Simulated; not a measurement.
Inside a calculation. Model: band-to-band tunnelling and avalanche in a reverse-biased abrupt junction. Computed by a small Python program that keeps every step. Command: `OMP_NUM_THREADS=1 python calculate.py 3024636 3024637 out.jsonl zener walk`. One thread of a shared host (Intel(R) Xeon(R) Processor @ 2.30GHz), about 0.01 s of CPU time with the checks. Intermediate numbers are printed to about 5 digits and carried at full precision; extremes and crossings named in words are read from the listed rows.

Direct Kane tunnelling in the local field (for indirect gaps the mass is an effective fit) and one ionisation coefficient for both carriers. N is the doping of the light side, or N_A N_D/(N_A + N_D) for the symmetric junction; the built-in voltage is taken as E_g/e.

Inputs (values chosen for the exercise, modelled on GaAs):
```
quantity,value,unit
"band gap at 300 K, E_g",1.45,eV
"gap narrowing with temperature, -dE_g/dT",0.47,meV/K
reduced tunnelling mass m_r,0.067,m_0
permittivity eps,12.9,-
ionisation prefactor a,3.1e+06,1/cm
"ionisation field at 300 K, b",2.09e+06,V/cm
relative rise of b with temperature,5.2,1e-4/K
effective doping N,7e+17,1/cm^3
reverse bias V_R,1.5,V
"current density that defines tunnel breakdown, J_0",1,A/cm^2
temperature T,350,K
```

Junction: symmetric.

Constants: eps_0 = 8.8541878128e-12 F/m; e = 1.602176634e-19 C; m_0 = 9.1093837015e-31 kg; hbar = 1.054571817e-34 J s.

## Junction at the given bias

E_g(T) = E_g - (T - 300 K)(-dE_g/dT); b(T) = b [1 + (rise)(T - 300 K)]; w = sqrt(2 eps eps_0 (V_R + E_g/e)/(e N)); F_m = 2 (V_R + E_g/e)/w; the field falls linearly from F_m to 0 on both sides.

E_g(T) = 1.4265 eV

depletion width w = 77.207 nm

peak field F_m = 0.75810 MV/cm

shortest tunnelling distance E_g/(e F_m) = 18.817 nm

## Kane coefficients and peak generation rate

Kane: G(F) = A F^2 exp(-B/F), A = e^2 sqrt(m_r)/(18 pi hbar^2 sqrt(E_g)), B = pi sqrt(m_r) E_g^(3/2)/(2 e hbar), SI units; J = e int G dx x V_R/(V_R + E_g/e), the last factor making J vanish at zero bias; int G dx = (w/F_m) int_0^F_m G dF by 64 Gauss-Legendre points.

A = 2.1093e+20 1/(cm s V^2)

B = 25.095 MV/cm

B/F_m = 33.103

G(F_m) = 5.0961e+17 1/(cm^3 s)

## Tunnel current and multiplication

Avalanche: I = (w/F_m) int_0^F_m a exp(-b/F) dF by 64 Gauss-Legendre points, M = 1/(1 - I), breakdown at I = 1.

tunnel current density = 8.7327e-09 A/cm^2

ionisation integral I = 0.31455

The estimate e G(F_m) w (F_m/B) V_R/(V_R + E_g/e), which keeps only the region near the peak, gives 9.76e-9 A/cm^2.

## Which breakdown comes first?

V_Z solves J = J_0 and V_A solves I = 1; the lower one is the breakdown voltage; temperature coefficients by a central difference of +/- 10 K.

tunnel breakdown V_Z = 9.0142 V

avalanche breakdown V_A = 3.7126 V

breakdown voltage = 3.7126 V

dV_Z/dT = -8.4795 mV/K

dV_A/dT = 4.2909 mV/K

Avalanche comes first, at 2.6 E_g/e. V_Z falls on heating because the gap shrinks, and V_A rises because carriers lose more energy to phonons. Caution: V_A is below about 5 E_g/e, where the local law understates it, since it ignores the distance a carrier needs to reach the ionisation energy.

## Against the doping

The formulas are those given above.

Breakdown:
```
N (1/cm^3),V_Z (V),V_A (V),F_m at breakdown (MV/cm),first
1.40e+16,3.6551e+02,51.325,0.4552,avalanche
3.50e+16,1.5688e+02,27.046,0.5287,avalanche
8.40e+16,6.9683e+01,14.919,0.6206,avalanche
2.10e+17,2.9468e+01,8.126,0.7502,avalanche
4.20e+17,1.5084e+01,5.169,0.8816,avalanche
7.00e+17,9.0142e+00,3.713,1.0046,avalanche
1.40e+18,4.2269e+00,2.376,1.2220,avalanche
3.50e+18,1.1782e+00,1.336,1.5992,tunnelling
8.40e+18,8.1232e-02,0.830,1.8850,tunnelling
```

The mechanism changes between 1.40e18 and 3.50e18 per cm^3. Across the table V_Z + E_g/e scales as N^-0.86 and V_A as N^-0.64: tunnelling needs a nearly fixed field, while avalanche in a thinner layer needs a higher one. Rows with V_Z below E_g/e understate it, since the local Kane formula overestimates the current there. Rows with V_A below about 5 E_g/e understate it, since the local law ignores the distance a carrier needs to reach the ionisation energy.

Checks made by the program: field integral against adaptive quadrature in x (relative difference 3e-10).
